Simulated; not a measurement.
Hueckel theory of the pi electrons with the omega technique, for the molecule c1ccc[cH+]cc1 (SMILES; centres numbered as the heavy atoms are written), step by step. Computed by a small Python program that keeps every step. Settings: charge = 1, omega = 1.0, damping = 0.3. Command: `OMP_NUM_THREADS=1 python calculate.py 31930 31931 out.jsonl` (the two numbers bound the seeds that draw the settings). One thread of a shared host (Intel(R) Xeon(R) Processor @ 2.60GHz), about 0.01 s of CPU time with the checks.

## The Hueckel matrix

Centres:
```
centre  z_r, pi electrons of the neutral centre         h
1C                                            1  0.000000
2C                                            1  0.000000
3C                                            1  0.000000
4C                                            1  0.000000
5C                                            1  0.000000
6C                                            1  0.000000
7C                                            1  0.000000
```

Bonds:
```
i  j  k
1  2  1
2  3  1
3  4  1
4  5  1
5  6  1
6  7  1
7  1  1
```

H_rr = alpha + h_r beta, H_rs = k_rs beta for bonded centres.

Hueckel matrix in units of beta (H = alpha + beta A):
```
          1C        2C        3C        4C        5C        6C        7C
1C  0.000000  1.000000  0.000000  0.000000  0.000000  0.000000  1.000000
2C  1.000000  0.000000  1.000000  0.000000  0.000000  0.000000  0.000000
3C  0.000000  1.000000  0.000000  1.000000  0.000000  0.000000  0.000000
4C  0.000000  0.000000  1.000000  0.000000  1.000000  0.000000  0.000000
5C  0.000000  0.000000  0.000000  1.000000  0.000000  1.000000  0.000000
6C  0.000000  0.000000  0.000000  0.000000  1.000000  0.000000  1.000000
7C  1.000000  0.000000  0.000000  0.000000  0.000000  1.000000  0.000000
```

## Orbitals, round 1

pi electrons, sum of z_r less the charge = 6

Diagonalise; E = alpha + x beta with beta < 0, so the largest x are filled first; degenerate levels share their electrons. P = sum n_i c_ri c_si; each orbital has its largest coefficient positive (the first on a tie).

x values: 2.000000  1.246980  1.246980  -0.445042  -0.445042  -1.801938  -1.801938

occupations: 2.000000  2.000000  2.000000  0.000000  0.000000  0.000000  0.000000

coefficients:
```
         MO1        MO2        MO3        MO4        MO5        MO6        MO7
1C  0.377964  -0.010103   0.534427   0.528982  -0.076760   0.000000   0.534522
2C  0.377964  -0.424131   0.325311  -0.042874   0.532800   0.231921  -0.481588
3C  0.377964  -0.518780  -0.128771  -0.509901  -0.160358  -0.417907   0.333269
4C  0.377964  -0.222776  -0.485886   0.269801  -0.461434   0.521121  -0.118942
5C  0.377964   0.240982  -0.477118   0.389829   0.365716  -0.521121  -0.118942
6C  0.377964   0.523276  -0.109071  -0.443291   0.298675   0.417907   0.333269
7C  0.377964   0.411532   0.341109  -0.192545  -0.498639  -0.231921  -0.481588
```

charge and bond-order matrix P:
```
           1C         2C         3C         4C         5C         6C         7C
1C   0.857143   0.641994   0.158559  -0.229125  -0.229125   0.158559   0.641994
2C   0.641994   0.857143   0.641994   0.158559  -0.229125  -0.229125   0.158559
3C   0.158559   0.641994   0.857143   0.641994   0.158559  -0.229125  -0.229125
4C  -0.229125   0.158559   0.641994   0.857143   0.641994   0.158559  -0.229125
5C  -0.229125  -0.229125   0.158559   0.641994   0.857143   0.641994   0.158559
6C   0.158559  -0.229125  -0.229125   0.158559   0.641994   0.857143   0.641994
7C   0.641994   0.158559  -0.229125  -0.229125   0.158559   0.641994   0.857143
```

Within a degenerate level the vectors are fixed only up to a rotation; this is one choice.

## Omega technique, round 1

h_r = h_r(0) + omega q_r, omega = 1, with q_r = z_r - P_rr; 0.3 of the old diagonal is kept.

matrix after round 1:
```
          1C        2C        3C        4C        5C        6C        7C
1C  0.100000  1.000000  0.000000  0.000000  0.000000  0.000000  1.000000
2C  1.000000  0.100000  1.000000  0.000000  0.000000  0.000000  0.000000
3C  0.000000  1.000000  0.100000  1.000000  0.000000  0.000000  0.000000
4C  0.000000  0.000000  1.000000  0.100000  1.000000  0.000000  0.000000
5C  0.000000  0.000000  0.000000  1.000000  0.100000  1.000000  0.000000
6C  0.000000  0.000000  0.000000  0.000000  1.000000  0.100000  1.000000
7C  1.000000  0.000000  0.000000  0.000000  0.000000  1.000000  0.100000
```

## Orbitals, round 2

As before.

x values: 2.100000  1.346980  1.346980  -0.345042  -0.345042  -1.701938  -1.701938

occupations: 2.000000  2.000000  2.000000  0.000000  0.000000  0.000000  0.000000

coefficients:
```
         MO1        MO2        MO3        MO4        MO5        MO6        MO7
1C  0.377964   0.000000   0.534522  -0.466736   0.260523   0.534522   0.000000
2C  0.377964  -0.417907   0.333269   0.357849   0.397062  -0.481588   0.231921
3C  0.377964  -0.521121  -0.118943   0.307478  -0.437232   0.333269  -0.417907
4C  0.377964  -0.231921  -0.481588  -0.494690  -0.202476  -0.118942   0.521121
5C  0.377964   0.231921  -0.481588  -0.087320   0.527342  -0.118942  -0.521121
6C  0.377964   0.521121  -0.118942   0.533551  -0.032214   0.333269   0.417907
7C  0.377964   0.417906   0.333269  -0.150132  -0.513005  -0.481588  -0.231921
```

charge and bond-order matrix P:
```
           1C         2C         3C         4C         5C         6C         7C
1C   0.857143   0.641994   0.158559  -0.229125  -0.229125   0.158559   0.641994
2C   0.641994   0.857143   0.641994   0.158559  -0.229125  -0.229125   0.158559
3C   0.158559   0.641994   0.857143   0.641994   0.158559  -0.229125  -0.229125
4C  -0.229125   0.158559   0.641994   0.857143   0.641994   0.158559  -0.229125
5C  -0.229125  -0.229125   0.158559   0.641994   0.857143   0.641994   0.158559
6C   0.158559  -0.229125  -0.229125   0.158559   0.641994   0.857143   0.641994
7C   0.641994   0.158559  -0.229125  -0.229125   0.158559   0.641994   0.857143
```

Within a degenerate level the vectors are fixed only up to a rotation; this is one choice.

## Omega technique, round 2

As before.

matrix after round 2:
```
          1C        2C        3C        4C        5C        6C        7C
1C  0.130000  1.000000  0.000000  0.000000  0.000000  0.000000  1.000000
2C  1.000000  0.130000  1.000000  0.000000  0.000000  0.000000  0.000000
3C  0.000000  1.000000  0.130000  1.000000  0.000000  0.000000  0.000000
4C  0.000000  0.000000  1.000000  0.130000  1.000000  0.000000  0.000000
5C  0.000000  0.000000  0.000000  1.000000  0.130000  1.000000  0.000000
6C  0.000000  0.000000  0.000000  0.000000  1.000000  0.130000  1.000000
7C  1.000000  0.000000  0.000000  0.000000  0.000000  1.000000  0.130000
```

## Convergence

Each round sets h_r = h_r(0) + omega (z_r - P_rr), keeping the share named as damping of the old diagonal; repeat until output and input diagonals agree to 1e-6.

Rounds:
```
round   sum n x  largest |h(out) - h(in)|
1      8.987918                  1.43e-01
2      9.587918                  4.29e-02
3      9.767918                  1.29e-02
4      9.821918                  3.86e-03
5      9.838118                  1.16e-03
6      9.842978                  3.47e-04
7      9.844436                  1.04e-04
8      9.844874                  3.12e-05
9      9.845005                  9.37e-06
10     9.845044                  2.81e-06
11     9.845056                  8.44e-07
```

Converged in 11 rounds.

## Energy, charges, bond orders

final x values: 2.142856  1.389836  1.389836  -0.302186  -0.302186  -1.659081  -1.659081

occupations: 2.000000  2.000000  2.000000  0.000000  0.000000  0.000000  0.000000

final P:
```
           1C         2C         3C         4C         5C         6C         7C
1C   0.857143   0.641994   0.158559  -0.229125  -0.229125   0.158559   0.641994
2C   0.641994   0.857143   0.641994   0.158559  -0.229125  -0.229125   0.158559
3C   0.158559   0.641994   0.857143   0.641994   0.158559  -0.229125  -0.229125
4C  -0.229125   0.158559   0.641994   0.857143   0.641994   0.158559  -0.229125
5C  -0.229125  -0.229125   0.158559   0.641994   0.857143   0.641994   0.158559
6C   0.158559  -0.229125  -0.229125   0.158559   0.641994   0.857143   0.641994
7C   0.641994   0.158559  -0.229125  -0.229125   0.158559   0.641994   0.857143
```

E = sum n x; q_r = z_r - P_rr; bond order p = P_rs; free valence = sqrt(3) - sum of p over the bonds of the atom.

pi energy = 6 alpha + this times beta = 9.845056

pi charges: 1C 0.142857, 2C 0.142857, 3C 0.142857, 4C 0.142857, 5C 0.142857, 6C 0.142857, 7C 0.142857

Bond orders and lengths from R = 1.517 - 0.180 p (angstrom, C-C alone):
```
bond         p         R
1-2   0.641994  1.401441
2-3   0.641994  1.401441
3-4   0.641994  1.401441
4-5   0.641994  1.401441
5-6   0.641994  1.401441
6-7   0.641994  1.401441
7-1   0.641994  1.401441
```

free valence of the carbons: 1C 0.448062, 2C 0.448062, 3C 0.448062, 4C 0.448062, 5C 0.448062, 6C 0.448062, 7C 0.448062

gap between the highest filled and the next level = 1.692021 |beta|
